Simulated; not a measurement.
Sublimation growth of silicon carbide: vapour species, transport through an inert gas, growth rate and heat balance. From one set of inputs to another, one input at a time. Computed by a small Python program. Command: `OMP_NUM_THREADS=1 python calculate.py 3120489 3120490 out.jsonl pvt ladder`. One thread of a shared host (Intel(R) Xeon(R) Processor @ 2.30GHz), about 0.01 s of CPU time with the checks.

One-dimensional transport from source to seed; both surfaces are in equilibrium with SiC and carbon. Silicon is in excess in the vapour, so the carbon flux sets the growth. Molar volume of SiC 12.47 cm^3/mol; masses 28.09, 68.18 and 52.11 g/mol for Si, Si2C and SiC2.

The inputs printed are set A. Inputs not listed in the table keep their values of set A, so the rows need not describe a real material.

Inputs (values chosen for the exercise, of the order of those over SiC in contact with graphite):

| quantity | value | unit |
|---|---|---|
| A(Si) | 12.79 | - |
| B(Si) | 27520 | K |
| A(Si2C) | 14.86 | - |
| B(Si2C) | 34240 | K |
| A(SiC2) | 15.12 | - |
| B(SiC2) | 34100 | K |
| seed temperature T | 2460 | K |
| source less seed temperature | 27 | K |
| gap L | 1.2 | cm |
| inert gas pressure p | 3200 | Pa |
| diffusivity at 273 K and 1e5 Pa | 0.15 | cm^2/s |
| temperature exponent of D | 1.85 | - |
| sticking coefficient alpha | 1 | - |
| boule length | 0.58 | cm |

Constants: k_B = 1.380649e-23 J/K; u = 1.6605390666e-27 kg; N_A = 6.02214076e+23 1/mol.

Method:
- log10(p_i/Pa) = A_i - B_i/T.
- Si/C = (p_Si + 2 p_Si2C + p_SiC2)/(p_Si2C + 2 p_SiC2); the carbon carried is p_Si2C + 2 p_SiC2.
- D = D0 (T_m/273)^n (1e5/p) at the mean temperature T_m. Flux of species i: J_i = (p_source - p_seed)/(R_d + R_i), R_d = k_B T_m L/D, R_i = 2 sqrt(2 pi m_i k_B T_m)/alpha for the two surfaces. Growth rate = (J_Si2C + 2 J_SiC2) V_m/N_A.
- Excess silicon = (J_Si + 2 J_Si2C + J_SiC2)/(J_Si2C + 2 J_SiC2) - 1.

Each row keeps all changes above it:

| input moved | from | to | growth rate (mm/h) | Si/C in the vapour at the seed | R_d/R_i for SiC2 |
|---|---|---|---|---|---|
| set A | - | - | 0.09203 | 1.6825 | 54.388 |
| source less seed temperature (K) | 27 | 51 | 0.20357 | 1.6825 | 54.034 |
| boule length (cm) | 0.58 | 0.59 | 0.20357 | 1.6825 | 54.034 |
| sticking coefficient alpha | 1 | 0.83 | 0.20279 | 1.6825 | 44.848 |
| seed temperature T (K) | 2460 | 2360 | 0.05671 | 1.9482 | 47.405 |
| diffusivity at 273 K and 1e5 Pa (cm^2/s) | 0.15 | 0.081 | 0.03093 | 1.9482 | 87.787 |
| inert gas pressure p (Pa) | 3200 | 200 | 0.42165 | 1.9482 | 5.487 |
| gap L (cm) | 1.2 | 1.9 | 0.28273 | 1.9482 | 8.687 |

Where does the difference come from?

Growth rate goes from 0.0920 to 0.283, a factor 3.07 in all. The largest single move comes from inert gas pressure p (a factor 13.6), and seed temperature T works against it (a factor 0.280). Si/C in the vapour at the seed goes from 1.68 to 1.95, a factor 1.16 in all. The largest single move comes from seed temperature T (a factor 1.16). R_d/R_i for SiC2 goes from 54.4 to 8.69, a factor 0.160 in all. The largest single move comes from inert gas pressure p (a factor 0.0625), and diffusivity at 273 K and 1e5 Pa works against it (a factor 1.85). The single moves hold for this order of the switches; the total does not depend on the order.

Extremes, crossings and ranges named in words are read from the listed rows.
